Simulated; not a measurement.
Photoconductance decay in a wafer: bulk and surface recombination modes, and iron detection by pair splitting. From lifetime after splitting back to iron density [Fe]. Computed by a small Python program. Command: `OMP_NUM_THREADS=1 python calculate.py 3113671 3113672 out.jsonl pcd inv`. One thread of a shared host (Intel(R) Xeon(R) Processor @ 2.30GHz), about 0.06 s of CPU time with the checks.

Both faces of the wafer have the same S; injection is low and all coefficients are constant. x runs from -W/2 to W/2.

Inputs (values chosen for the exercise, modelled on p-type silicon):
```
quantity,value,unit
thickness W,200,micrometre
diffusivity D,32.4,cm^2/s
bulk lifetime tau_b without iron,1100,microsecond
surface recombination velocity S,9300,cm/s
electron cross section of Fe_i,5.5e-15,cm^2
effective electron cross section of FeB,4.1e-16,cm^2
thermal velocity v_th,1.1e+07,cm/s
```

Method:
- Even modes cos(a x) obey b tan b = S W/(2 D) with b = a W/2, odd modes sin(a x) obey -b cot b = S W/(2 D); each decays at the rate 1/tau_b + D a^2.
- tau_eff is the decay time of the first mode. The surface time is 1/(D a^2) of that mode; shortcuts for it are W/(2 S), W^2/(pi^2 D) and their sum, whose error is sum/surface time - 1.
- Low-injection rates add: 1/tau = 1/tau_eff + v_th sigma [Fe], with sigma of FeB before and of Fe_i after the pairs are split; [Fe] = C (1/tau_after - 1/tau_before), C = 1/(v_th (sigma_i - sigma_FeB)); a 1 % change needs about [Fe] = 0.01 C/tau_eff. The value for FeB is an effective one that includes re-emission from its level.

Question. A run gave the result below. Find the iron density [Fe], known to lie between 2.4e+11 and 5.6e+11 1/cm^3.

lifetime after splitting = 2.095225 microsecond

Answer.

Each step takes the trial c = (a f_b - b f_a)/(f_b - f_a), f being the result less the target and a, b, c the logarithms of the listed values; c replaces end b, the old b replaces a if the sign of f changed, and otherwise f_a is halved.

Scan of the range:
```
iron density [Fe] (1/cm^3),lifetime after splitting (microsecond)
2.40e+11,2.14126
2.76e+11,2.13132
3.18e+11,2.11984
3.67e+11,2.10660
4.22e+11,2.09194
4.86e+11,2.07513
5.60e+11,2.05603
```

False position (Illinois rule, in the logarithm of the input) inside the bracket:
```
step,end a,end b,trial,lifetime after splitting (microsecond)
1,3.67000e+11,4.22000e+11,4.08992e+11,2.09539
2,4.22000e+11,4.08992e+11,4.09593e+11,2.09523
3,4.22000e+11,4.09593e+11,4.09609e+11,2.09522
4,4.09593e+11,4.09609e+11,4.09602e+11,2.09523
```

Lifetime after splitting falls at every point of a 13-point scan of the range (every second point is shown), so one value fits; it is bracketed by 3.67e11 and 4.22e11. Answer: iron density [Fe] = 4.096e11 1/cm^3.
